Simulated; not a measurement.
Inside a calculation. Model: speciation in dilute and buffered hydrofluoric acid, oxide etch rate and bath loading. Computed by a small Python program that keeps every step. Command: `OMP_NUM_THREADS=1 python calculate.py 3120564 3120565 out.jsonl hfetch walk`. One thread of a shared host (Intel(R) Xeon(R) Processor @ 2.30GHz), about 0.01 s of CPU time with the checks. Intermediate numbers are printed to about 7 digits and carried at full precision; extremes and crossings named in words are read from the listed rows.

Concentrations stand for activities, NH4+ and Cl- are spectators, and water ionisation is neglected. H, F and HF2 denote the ions H+, F- and HF2-. The base temperature is 298 K.

Inputs (values chosen for the exercise, of the order of those for thermal oxide at room temperature):
```
quantity                            value            unit
HF added                             0.28           mol/L
NH4F added                           0.22           mol/L
HCl added                               0           mol/L
K1 = [H][F]/[HF]                 0.000679           mol/L
K2 = [HF2]/([HF][F])                  4.1           L/mol
K3 = [H2F2]/[HF]^2                   2.71           L/mol
rate constant of neutral HF k_a        14  nm L/(min mol)
rate constant of HF2 k_b               50  nm L/(min mol)
activation energy                    0.39              eV
temperature error                     2.3               K
oxide removed per wafer               4.9              nm
wafer diameter                         15              cm
bath volume                            40               L
wafers processed                      100               -
```

Constants: k_B = 8.617333262e-05 eV/K.

## One trial

Fluoride balance: [HF] + [F] + 2 [HF2] + 2 [H2F2] = HF added + NH4F added. Acid balance: [H] + [HF] + [HF2] + 2 [H2F2] = HF added + HCl added. For a trial [H], [HF] = [H][F]/K1, and the fluoride balance is a quadratic in [F]. Take pH = 3. The residual is the left side of the acid balance less the right.

[F] = 0.1019761 mol/L

[HF] = 0.1501857 mol/L

[HF2] = 0.06279297 mol/L

[H2F2] = 0.06112610 mol/L

residual = 0.05623091 mol/L

The residual is positive: the trial holds too much acid, so the pH lies above 3.

## Bisection in pH

Ten halvings of the interval from -1 to 7; a positive residual moves the lower end up.

Steps:
```
step        low  high  trial pH  residual (mol/L)
1     -1.000000  7.00  3.000000      5.623091e-02
2      3.000000  7.00  5.000000     -2.597172e-01
3      3.000000  5.00  4.000000     -1.597648e-01
4      3.000000  4.00  3.500000     -5.966194e-02
5      3.000000  3.50  3.250000     -1.507693e-03
6      3.000000  3.25  3.125000      2.777956e-02
7      3.125000  3.25  3.187500      1.319268e-02
8      3.187500  3.25  3.218750      5.850759e-03
9      3.218750  3.25  3.234375      2.172870e-03
10     3.234375  3.25  3.242188      3.328321e-04
```

## Equilibrium

The root is refined to 1e-13 in pH = -log10 [H].

pH = 3.243600

[F] = 0.1465557 mol/L

[HF] = 0.1231779 mol/L

[HF2] = 0.07401494 mol/L

[H2F2] = 0.04111825 mol/L

The largest share of the fluorine, 30 %, is in HF2-.

## Etch rate

Rate = k_a ([HF] + 2 [H2F2]) + k_b [HF2], an empirical two-term form. Time = oxide/rate; a temperature error changes the rate by exp((E_a/k_B)(1/298 - 1/(298 + error))) - 1.

etch rate = 6.576548 nm/min

share of HF2 in the rate = 56.27188 %

etch time = 44.70430 s

rate change from the temperature error = 12.33534 %

## Trading HF for NH4F at fixed fluoride

Total fluoride is held at HF + NH4F added, without HCl; x is the share added as HF.

Against x:
```
x           pH  [F] (mol/L)  [HF] (mol/L)  [HF2] (mol/L)  rate (nm/min)
0.05  4.898745    0.4589540     0.0085340     0.01605860       0.927933
0.15  4.309018    0.3818332     0.0276049     0.04321586       2.605084
0.30  3.834648    0.2805821     0.0604703     0.06956425       4.602264
0.40  3.591357    0.2231855     0.0842247     0.07707070       5.570958
0.50  3.371230    0.1732921     0.1085624     0.07713329       6.270843
0.60  3.158418    0.1299222     0.1328603     0.07077217       6.738077
0.75  2.816342    0.0748668     0.1682976     0.05165958       7.088376
0.90  2.340066    0.0298996     0.2012471     0.02467057       7.124158
1.00  1.776265    0.0088402     0.2179351     0.00789901       7.050016
```

[HF2] is largest at x = 0.5 and the rate at x = 0.9 among these rows; HF2 needs both HF and F. At its best the mixture etches 1.01 times as fast as HF alone.

## Bath loading

Loading: SiO2 + 6 HF -> 2 H + SiF6(2-) + 2 H2O. With y mol/L of oxide dissolved, 6 y of fluoride is bound and 4 y of acid is used up: the balances use fluoride - 6 y and acid - 4 y. y = wafers x area x thickness x 0.03745 mol/cm^3/volume, one face of each wafer.

oxide dissolved y = 0.008107003 mmol/L

pH after loading = 3.243615

rate after loading = 6.575757 nm/min

change of the rate = -0.01203574 %

Checks made by the program: charge balance [H] + [NH4] = [F] + [HF2] + [Cl] (relative difference below 1e-10).
